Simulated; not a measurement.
# Worked calculation: p-channel MOS with a buried SiGe layer: buried and surface channels

A small program, about 0.02 s, one thread, Intel Xeon 2.30GHz (shared host): `OMP_NUM_THREADS=1 python calculate.py 2042111 2042112 out.jsonl` Printed values are rounded.

Gate, insulator, undoped silicon cap (tc), undoped SiGe layer (tw), n-type body with full ionisation. One permittivity for all semiconductor layers. u is the upward band bending at the top of the SiGe layer, where the buried holes p2 sit as a sheet; the surface holes p1 sit at the insulator. Each sheet is one two-dimensional band: p = D Vt ln(1 + exp(eta)), D = m m0 q/(pi hbar^2). E0 = Eg - Vt ln(Nc/Nd) is the height of the Fermi level above the valence edge in the neutral body. Cox = eps0 eox/tox.

Parameters, values chosen for the exercise; band and dielectric values close to those of silicon:
- T = 350 K (temperature)
- Eg = 1.14 eV (band gap)
- eps_r = 11.9 (relative permittivity)
- Nc = 3.47e19 cm^-3 (conduction-band density of states at T)
- eox = 24.7 (relative permittivity of the gate insulator (close to zirconium oxide))
- tox = 12 nm (insulator thickness)
- Nd = 3.2e16 cm^-3 (donor density of the body below the channel)
- Vfb = 0.05 V (flat-band voltage)
- x = 0.59 (germanium fraction of the buried layer)
- kv = 0.71 eV (valence-band offset per unit of x)
- tc = 2 nm (silicon cap thickness)
- tw = 8.2 nm (thickness of the SiGe layer)
- m1 = 0.47 m0 (density-of-states mass of holes at the surface)
- m2 = 0.25 m0 (density-of-states mass of holes in the SiGe)
- u1 = 98 cm^2/(V s) (hole mobility at the surface)
- u2 = 350 cm^2/(V s) (hole mobility in the SiGe)
- Eq = 0.04 eV (quantisation energy, taken equal in both channels)
- Vg = -0.56 V (gate voltage)

Constants: q = 1.602176634e-19 C, kB = 1.380649e-23 J/K, hbar = 1.054571817e-34 J s, m0 = 9.1093837015e-31 kg, Vt = kB T/q, eps0 = 8.8541878128e-14 F/cm where lengths are in cm. Results are converted to the units shown.

Range of the model: Fixed quantisation energies and sheet charges are rough: real levels rise with the field, and thin caps let the two channels merge.

## Starting value

u = 0.53 V.

u at the start = 0.53 V

## Iteration 1: new u

Depletion below the SiGe: u - Vt = q Nd W^2/(2 eps0 eps_r) + q Nd W tw/(eps0 eps_r); N_dep = Nd W; eta2 = (u + kv x - Eq - E0)/Vt; us = u + q (N_dep + p2) tc/(eps0 eps_r); eta1 = (us - Eq - E0)/Vt; Vg = Vfb - us - q (N_dep + p1 + p2)/Cox. Newton step u(new) = u - (Vg(u) - Vg)/s, s = dVg/du by central differences over 1e-6 V.

W = 135.368 nm
N_dep = 4.33177e11 cm^-2
p2 = 1.29784e12 cm^-2
us = 0.582644 V
p1 = 1.60718e7 cm^-2
Vg(u) = -0.684822 V
s = -5.22727
u after iteration 1 = 0.506121 V

## Iteration 2: new u

As before.

W = 131.908 nm
N_dep = 4.22106e11 cm^-2
p2 = 6.54650e11 cm^-2
us = 0.538867 V
p1 = 3.76453e6 cm^-2
Vg(u) = -0.583527 V
s = -3.37449
u after iteration 2 = 0.499149 V

## Iteration 3: new u

As before.

W = 130.882 nm
N_dep = 4.18821e11 cm^-2
p2 = 5.30229e11 cm^-2
us = 0.528012 V
p1 = 2.62661e6 cm^-2
Vg(u) = -0.561444 V
s = -2.97044
u after iteration 3 = 0.498663 V

## Course of the iteration

Stop when the step is below 1e-10 V, or after 40 iterations.

Course of the iteration:
```
iteration	u before the step (V)	step (V)
1	0.53	-0.0239
2	0.506121	-6.97e-3
3	0.499149	-4.86e-4
4	0.498663	-2.14e-6
5	0.498661	-4.13e-11
```

Converged in 5 iterations.

## Hole sheets and mean mobility

converged u = 0.498661 V

Depletion below the SiGe: u - Vt = q Nd W^2/(2 eps0 eps_r) + q Nd W tw/(eps0 eps_r); N_dep = Nd W; eta2 = (u + kv x - Eq - E0)/Vt; us = u + q (N_dep + p2) tc/(eps0 eps_r); eta1 = (us - Eq - E0)/Vt; Vg = Vfb - us - q (N_dep + p1 + p2)/Cox. Share p2/(p1 + p2); mean mobility (u1 p1 + u2 p2)/(p1 + p2); field in the cap q (N_dep + p2)/(eps0 eps_r).

p2 = 5.22381e11 cm^-2
p1 = 2.56345e6 cm^-2
share in the SiGe = 99.9995 %
mean mobility = 349.999 cm^2/(V s)
field in the cap = 0.143084 MV/cm
drop across the cap = 0.0286168 V

The drop across the cap is 0.0683 of the offset kv x = 0.419 eV, so the surface is the shallower well for holes.
